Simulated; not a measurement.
Changing the temperature T: scattering rates of a carrier in a spherical band by Fermi's golden rule. Computed by a small Python program. Command: `OMP_NUM_THREADS=1 python calculate.py 3000582 3000583 out.jsonl scatter sweep`. One thread of a shared host (Intel(R) Xeon(R) Processor @ 2.30GHz), about 0.02 s of CPU time with the checks.

For isotropic or elastic processes the rate listed is the momentum relaxation rate; for polar optical scattering the out-scattering rate W and the momentum rate W (1 - (k'/k) <cos>) differ. Transfer to upper valleys is left out, so total rates above their minima (about 0.3 eV in GaAs) are too low.

Inputs (values chosen for the exercise, modelled on GaAs):
```
quantity                               value      unit
effective mass m                      0.0663       m_0
non-parabolicity alpha                  0.63      1/eV
static permittivity eps_s               12.9         -
high-frequency permittivity eps_inf     10.9         -
density rho                             5320    kg/m^3
sound velocity v_l                      5160       m/s
acoustic deformation potential D_A       7.4        eV
optical phonon energy hbar w            36.3       meV
piezoelectric coupling K               0.053         -
ionised impurity density N_I         4.9e+17    1/cm^3
carrier energy E                         270       meV
alloy fraction x                        0.09         -
alloy potential U                        1.3        eV
equivalent cubic lattice constant a    5.653  angstrom
```

Crystal: polar. Band: Kane. Impurity formula: Brooks-Herring. Further scattering: alloy.

Constants: k_B = 8.617333262e-05 eV/K; eps_0 = 8.8541878128e-12 F/m; k_B = 1.380649e-23 J/K; e = 1.602176634e-19 C; hbar = 1.054571817e-34 J s; m_0 = 9.1093837015e-31 kg; hbar = 6.582119569e-16 eV s.

Method:
- Phonon occupation N_q = 1/(exp(hbar w/(k_B T)) - 1).
- Debye screening by free carriers of density N_I: L_s = sqrt(eps_s eps_0 k_B T/(e^2 N_I)).
- Kane band: hbar^2 k^2/(2 m) = E (1 + alpha E), speed v = hbar k/(m (1 + 2 alpha E)), states per spin, volume and energy g(E) = m k (1 + 2 alpha E)/(2 pi^2 hbar^2); overlap factors are set to 1. Masses are multiplied by m_0 and all formulas are in SI units.
- Acoustic deformation potential (elastic, equipartition, absorption and emission together): 1/tau = 2 pi k_B T D_A^2 g(E)/(hbar rho v_l^2).
- Singly charged impurities, momentum relaxation: 1/tau = N_I e^4 m (1 + 2 alpha E) Phi/(8 pi (eps_s eps_0)^2 hbar^3 k^3), with alpha = 0 for a parabolic band.
- Brooks-Herring: Phi = ln(1 + b) - b/(1 + b), b = 4 k^2 L_s^2.
- Polar optical, unscreened: W = e^2 w (1/eps_inf - 1/eps_s) m (1 + 2 alpha E') ln|(k + k')/(k - k')| / (4 pi eps_0 hbar^2 k), times N_q for absorption (E' = E + hbar w) and N_q + 1 for emission (E' = E - hbar w > 0), with alpha = 0 for a parabolic band; mean cosine of the angle <cos> = (k^2 + k'^2)/(2 k k') - 1/ln|(k + k')/(k - k')|.
- Momentum rate of a polar process: W (1 - (k'/k) <cos>).
- Piezoelectric (elastic, unscreened, momentum relaxation): 1/tau = e^2 K^2 k_B T m (1 + 2 alpha E)/(2 pi eps_s eps_0 hbar^3 k), with alpha = 0 for a parabolic band.
- Alloy disorder: 1/tau = (2 pi/hbar) Omega x (1 - x) U^2 g(E), Omega = a^3/4 (other conventions for Omega rescale U).
- Rates add: 1/tau_m is the sum, and the mean free path is v tau_m.

One run for each value; columns: (1) temperature T (K); (2) acoustic rate (1/s); (3) ionised-impurity rate (1/s); (4) N_q; (5) momentum relaxation time tau_m (fs); (6) mean free path (nm):
```
(1)        (2)        (3)        (4)    (5)    (6)
60   1.339e+11  3.204e+11  8.940e-04  197.1  190.4
82   1.830e+11  3.674e+11  5.909e-03  192.7  186.1
110  2.455e+11  4.129e+11  2.220e-02  186.6  180.3
150  3.348e+11  4.618e+11  6.418e-02  177.0  171.0
200  4.463e+11  5.078e+11  1.386e-01  164.7  159.1
280  6.249e+11  5.622e+11  2.856e-01  146.4  141.4
380  8.481e+11  6.120e+11  4.926e-01  127.6  123.2
510  1.138e+12  6.602e+11  7.788e-01  108.8  105.1
700  1.562e+12  7.124e+11  1.212e+00   89.2   86.2
```

Over the rows, acoustic rate (1/s) rises from 1.34e11 to 1.56e12 (exponent d ln y / d ln x about 1.00 throughout); ionised-impurity rate (1/s) rises from 3.20e11 to 7.12e11 (exponent d ln y / d ln x 0.44 between the first rows and 0.24 between the last); N_q rises from 8.94e-4 to 1.21 (exponent d ln y / d ln x 6.0 between the first rows and 1.4 between the last). The exponent of acoustic rate stays at 1: equipartition makes the phonon number proportional to T. The acoustic rate passes the impurity rate between 200 and 280 K. At fixed E the impurity rate depends on T only through the screening length.

Caution (rows 60.0, 82.0, 110, 150, 200, 280, 380, 510): the doping exceeds half the effective density of states of one valley, so Debye screening (where used) and free final states are rough assumptions. Caution (rows 60.0, 82.0): the largest acoustic phonon energy 2 hbar v_l k is not small against k_B T, so equipartition is a rough assumption.

Extremes, crossings and ranges named in words are read from the listed rows.
